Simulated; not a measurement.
Dopants and charged point defects at anneal temperature: Fermi-level effect, clustering and pairing. From active density A back to cluster binding energy E_b. Computed by a small Python program. Command: `OMP_NUM_THREADS=1 python calculate.py 3006561 3006562 out.jsonl pairing inv`. One thread of a shared host (Intel(R) Xeon(R) Processor @ 2.30GHz), about 0.05 s of CPU time with the checks.

Boltzmann statistics and full ionisation of active dopants. Energies are counted from the valence band; the defect (a vacancy or self-interstitial) has five charge states, with all degeneracy factors one.

Inputs (values chosen for the exercise, with bands modelled on InP): gap at 0 K E_g0 = 1.42 eV; Varshni alpha = 0.000354 eV/K; Varshni beta = 167 K; electron mass m_e = 0.0818 m_0; valleys M_c = 1; hole mass m_h = 0.58 m_0; anneal temperature T = 1030 K; total dopant density N = 4.4e+20 cm^-3; site density N_s = 2.3e+22 cm^-3; dopant atoms per cluster k = 3.

Dopant: donor. Second part: clustering of the dopant.

Constants: m_0 = 9.1093837015e-31 kg; k_B = 1.380649e-23 J/K; h = 6.62607015e-34 J s; k_B = 8.617333262e-05 eV/K.

Method:
- E_g = E_g0 - alpha T^2/(T + beta).
- N_c = 2 M_c (2 pi m_e k_B T/h^2)^(3/2) and N_v = 2 (2 pi m_h k_B T/h^2)^(3/2), masses in units of m_0.
- n_i = sqrt(N_c N_v) exp(-E_g/2 k_B T); E_i = E_g/2 + (k_B T/2) ln(N_v/N_c).
- n = A/2 + sqrt(A^2/4 + n_i^2) for an active density A.
- k ionised dopants and k carriers form one neutral cluster: C = N_s (A/N_s)^k (n/N_b)^k exp(E_b/k_B T), N_b the effective density of states of the majority band, and N = A + k C (60 bisections in ln A between ln N - 90 and ln N).

Question. A run gave the result below. Find the cluster binding energy E_b, known to lie between 1 and 3.3 eV.

active density A = 4.04044e+18 cm^-3

Answer.

Each step takes the trial c = (a f_b - b f_a)/(f_b - f_a), f being the result less the target and a, b, c the logarithms of the listed values; c replaces end b, the old b replaces a if the sign of f changed, and otherwise f_a is halved.

Scan of the range:
```
cluster binding energy E_b (eV)  active density A (cm^-3)
1.00                                          1.91594e+19
1.22                                          1.27079e+19
1.49                                          7.66891e+18
1.82                                          4.13238e+18
2.22                                          1.95127e+18
2.70                                          7.92092e+17
3.30                                          2.55033e+17
```

False position (Illinois rule, in the logarithm of the input) inside the bracket:
```
step    end a    end b    trial  active density A (cm^-3)
1     1.82000  2.22000  1.83531               4.01548e+18
2     1.82000  1.83531  1.82990               4.05635e+18
3     1.83531  1.82990  1.83200               4.04041e+18
4     1.82990  1.83200  1.83200               4.04044e+18
5     1.82990  1.83200  1.83200               4.04044e+18
6     1.83200  1.83200  1.83200               4.04044e+18
```

Active density A falls at every point of a 13-point scan of the range (every second point is shown), so one value fits; it is bracketed by 1.82 and 2.22. Answer: cluster binding energy E_b = 1.832 eV.
